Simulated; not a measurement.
Changing the length scale l: sheet resistance and Hall data of a diffused or implanted layer. Computed by a small Python program. Command: `OMP_NUM_THREADS=1 python calculate.py 3025296 3025297 out.jsonl layer sweep`. One thread of a shared host (Intel(R) Xeon(R) Processor @ 2.30GHz), about 0.01 s of CPU time with the checks.

Carriers are taken equal to the net active doping down to the junction (full ionisation, which deep dopants in wide-gap hosts do not reach; no spill-over, no depletion), and the Hall factor is 1.

Inputs (values chosen for the exercise, modelled on donors in GaAs): mu_min = 520 cm^2/(V s); mu_max = 9680 cm^2/(V s); N_ref = 6.1e+16 1/cm^3; exponent alpha = 0.38; peak concentration N_0 = 3.7e+19 1/cm^3; background doping N_B (opposite type) = 1.6e+17 1/cm^3; solubility limit N_s = 7.2e+18 1/cm^3.

Profile: box. Activation: limited by solubility.

Constants: e = 1.602176634e-19 C.

Method:
- N(x) = N_0 down to x_j = l, dose N_0 l.
- Mobility mu = mu_min + (mu_max - mu_min)/(1 + (N_t/N_ref)^alpha), N_t = active doping + N_B; carriers n = active doping - N_B, active doping min(N, N_s).
- Integrals from x_0 (0 unless stated) to x_j by the midpoint rule on 400 even intervals: 1/R_s = e int n mu dx; sheet density n_s = int n dx; Hall sheet density (int n mu dx)^2/int n mu^2 dx; Hall mobility int n mu^2 dx/int n mu dx.
- Mean conductivity 1/(R_s x_j); mean mobility 1/(e n_s R_s).

One run for each value:
```
length scale l (nm)  sheet resistance R_s (ohm)  junction depth x_j (nm)  mean conductivity 1/(R_s x_j) (S/cm)
11                                       448.82                       11                                2025.5
20                                       246.85                       20                                2025.5
36                                       137.14                       36                                2025.5
65                                        75.95                       65                                2025.5
120                                       41.14                      120                                2025.5
210                                       23.51                      210                                2025.5
390                                       12.66                      390                                2025.5
700                                        7.05                      700                                2025.5
```

What does the table show, and why?

Over the rows, sheet resistance R_s (ohm) falls from 449 to 7.05 (exponent d ln y / d ln x about -1.00 throughout); junction depth x_j (nm) rises from 11.0 to 700 (exponent d ln y / d ln x about 1.0 throughout); mean conductivity 1/(R_s x_j) (S/cm) does not change. The exponent of sheet resistance R_s stays at -1: the profile only stretches. The exponent of junction depth x_j stays at 1: the profile only stretches. The exponent of mean conductivity 1/(R_s x_j) stays at 0: Irvin's observation: 1/(R_s x_j) depends on the concentrations and the shape alone.

Caution (rows 11.0, 20.0): the layer is not thick against surface and junction depletion widths, which remove carriers that this model counts.
